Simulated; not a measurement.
# Diffusion-limited precipitation (Ham) of oxygen in silicon, with curvature and internal gettering, step by step

A worked calculation. Computed by a small Python program that keeps every step. Command: `OMP_NUM_THREADS=1 python calculate.py 3018592 3018593 out.jsonl oxyprecip walk`. One thread of a shared host (Intel(R) Xeon(R) Processor @ 2.30GHz), about 0.02 s of CPU time with the checks. Intermediate numbers are printed to about 6 digits and carried at full precision; extremes and crossings named in words are read from the listed rows.

N equal spheres grow from a supersaturated solution; each draws the steady flux of an isolated sphere, and the matrix concentration C falls as they grow.

Inputs (values chosen for the exercise, modelled on interstitial oxygen and iron in Czochralski silicon):
```
quantity                                 value    unit
oxygen concentration C0                6.8e+17  1/cm^3
solubility prefactor                   8.9e+22  1/cm^3
solubility energy                         1.53      eV
diffusion prefactor                       0.15  cm^2/s
diffusion energy                          2.51      eV
oxygen density in the precipitate C_p  4.6e+22  1/cm^3
interface energy gamma                    0.56   J/m^2
precipitate density N                  1.9e+11  1/cm^3
starting radius r0                         1.2      nm
temperature T                              800       C
time t                                      54       h
metal diffusion prefactor              0.00093  cm^2/s
metal diffusion energy                   0.683      eV
gettering temperature T_g                  600       C
```

Constants: k_B = 8.617333262e-05 eV/K; k_B = 1.380649e-23 J/K.

## Solubility, diffusivity and critical radius

C* and D are prefactor x exp(-energy/(k_B T)); S = C0/C*; capillary length l = 2 gamma/(C_p k_B T); critical radius r_c = l/ln S (strain ignored). Temperatures in kelvin are T(C) + 273.15.

solubility C* = 5.80940e+15 1/cm^3

diffusivity D = 2.44630e-13 cm^2/s

supersaturation S = 117.052

capillary length l = 1.64330 nm

critical radius r_c = 0.345041 nm

r0 is 3.48 times r_c, so the particles grow. Caution: a critical radius of a few angstrom is a cluster of a few atoms, where a continuum interface energy is only a guide.

## Ham scales

Final radius without curvature: r_f = (r0^3 + 3 (C0 - C*)/(4 pi N C_p))^(1/3); time constant tau = 1/(4 pi N D r_f). Early law: r^2 = r0^2 + 2 D t (C0 - C*)/C_p.

final radius r_f = 26.4083 nm

time constant tau = 180.087 h

radius from the early law = 11.8676 nm

## Growth for the time t

dr/dt = D (C - C* exp(l/r))/(C_p r), C = C0 - (4 pi/3) N C_p (r^3 - r0^3), integrated adaptively (tolerance 1e-10); oxygen precipitated = C0 - C, its share of the excess = (C0 - C)/(C0 - C*).

radius r = 11.6431 nm

oxygen precipitated = 5.77200e+16 1/cm^3

share of the excess precipitated = 0.0856138

t/tau = 0.300: depletion slows the growth.

## Full kinetics against the limiting laws

Share precipitated = (4 pi/3) N C_p (r^3 - r0^3)/(C0 - C*). Early law as above; Avrami form 1 - exp(-(2t/(3 tau))^(3/2)), which has the early slope for r0 = 0; late law 1 - share proportional to exp(-t/tau). Early-law shares above 1 are formal, as that law ignores depletion.

Course of precipitation:
```
t/tau    t (h)   r (nm)  share, full  share, early law  share, Avrami
0.03     5.403   3.9056  3.14111e-03       3.18361e-03    2.82443e-03
0.10    18.009   6.8832  1.76147e-02       1.79245e-02    1.70660e-02
0.20    36.017   9.6066  4.80487e-02       4.97257e-02    4.75203e-02
0.40    72.035  13.3081  1.27893e-01       1.39208e-01    1.28645e-01
0.70   126.061  17.0008  2.66729e-01       3.20803e-01    2.72975e-01
1.00   180.087  19.5311  4.04478e-01       5.46743e-01    4.19770e-01
1.50   270.131  22.2715  5.99785e-01       1.00296e+00    6.32121e-01
2.00   360.175  23.9041  7.41619e-01       1.54301e+00    7.85533e-01
3.00   540.262  25.4849  8.98714e-01       2.83258e+00    9.40894e-01
4.00   720.350  26.0655  9.61551e-01       4.35941e+00    9.87153e-01
```

The share grows as t^1.45 between the second and third rows (3/2 for negligible r0). The early law is within 10 % in 4 of the 10 rows. Between the last rows 1 - share decays at a rate 0.97/tau (1/tau in the late limit without curvature). The Avrami form gives 0.632 against 0.600 at 1.5 tau and 0.987 against 0.962 at 4 tau; its exponent keeps growing as t^(3/2), and it leaves out the curvature that keeps some oxygen in solution.

## Gettering of a fast metal

The precipitates act as perfect sinks: tau_g = 1/(4 pi N r D_m) with r after the time t, D_m = prefactor x exp(-energy/(k_B T_g)); mean spacing N^(-1/3).

metal diffusivity D_m = 1.06229e-07 cm^2/s

gettering time tau_g = 3.38632 s

mean spacing = 1.73946 um

Caution: one size class, no nucleation, no strain and no self-interstitials: real distributions coarsen, and the sinks work only while the metal is supersaturated.

Checks made by the program: integration without curvature against Ham's closed form (relative difference 2e-10).
